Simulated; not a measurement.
# Interface traps by the conductance method, one level: admittance against frequency

MOS capacitor on an n-type substrate; psi is the band bending, negative in depletion; only majority carriers are counted. The traps exchange electrons with the conduction band; their admittance lies in parallel with Cd, and that pair in series with Cox and Rs. w = 2 pi f.

Cox = 3.9 eps0/EOT, LD = sqrt(eps0 eps_r Vt/(q Nd)), u = psi/Vt, Cd = (eps0 eps_r/(sqrt(2) LD)) |exp(u) - 1|/sqrt(exp(u) - u - 1); ns = Nd exp(u); tau = ft/(sn vth ns), Cit = q Nt ft (1 - ft)/Vt. With x = w tau: Gp/w = Cit x/(1 + x^2), Cp = Cd + Cit/(1 + x^2). Z = Rs + 1/(i w Cox) + 1/(Gp + i w Cp); the bridge reads 1/Z = Gm + i w Cm. Ignoring Rs: Gp/w = w Cox^2 Gm/[Gm^2 + w^2 (Cox - Cm)^2].

Values chosen for this exercise; band and dielectric values close to those of silicon: temperature T = 300 K; relative permittivity eps_r = 11.7; donor density Nd = 1.1e17 cm^-3; equivalent oxide thickness EOT = 1.7 nm; band bending psi ps = -0.306 V; capture cross-section for electrons sn = 6.9e-17 cm^2; thermal velocity vth = 2.4e7 cm/s; density of the level Nt = 1.4e10 cm^-2; series resistance times area Rs = 0 ohm cm^2; occupation of the level at this bias ft = 0.73.

Constants: q = 1.602176634e-19 C, kB = 1.380649e-23 J/K, Vt = kB T/q, eps0 = 8.8541878128e-14 F/cm where lengths are in cm. Results are converted to the units shown.

Result of one run:
```
x	Gp/w (nF/cm^2)	Cp (nF/cm^2)	Cm (nF/cm^2)	Gm/w (nF/cm^2)	extracted Gp/w (nF/cm^2)
0.04872	0.8313	197.6	180.1	0.6904	0.8313
```

Which signal frequency f gave this result: 14, 31, 330, 1600 or 16000 Hz?

f = 14 Hz.

The whole series:
```
f (Hz)	x	Gp/w (nF/cm^2)	Cp (nF/cm^2)	Cm (nF/cm^2)	Gm/w (nF/cm^2)	extracted Gp/w (nF/cm^2)
6.6	0.02297	0.3926	197.6	180.1	0.3261	0.3926
14	0.04872	0.8313	197.6	180.1	0.6904	0.8313
31	0.1079	1.824	197.4	179.9	1.515	1.824
69	0.2401	3.883	196.7	179.3	3.228	3.883
150	0.5221	7.016	194.0	177.1	5.846	7.016
330	1.149	8.469	187.9	172.0	7.096	8.469
720	2.506	5.887	182.9	167.8	4.955	5.887
1600	5.569	2.975	181.0	166.2	2.508	2.975
3400	11.83	1.435	180.6	165.9	1.210	1.435
7500	26.10	0.6542	180.5	165.8	0.5518	0.6542
16000	55.69	0.3070	180.5	165.8	0.2589	0.3070
```

Gp/w goes from 0.393 through a maximum of 8.47 (at f = 330 Hz among the rows listed) to 0.307 nF/cm^2; the exact peak is 8.55 nF/cm^2 at 287 Hz. Cp falls from 198 towards Cd = 181 nF/cm^2 as the traps cease to follow. Among the rows the measured Gm/w is largest at 330 Hz.

Computed by a small program: `OMP_NUM_THREADS=1 python calculate.py 2030144 2030145 out.jsonl`, one thread of a shared Intel Xeon 2.30GHz, about 0.01 s for the whole run.
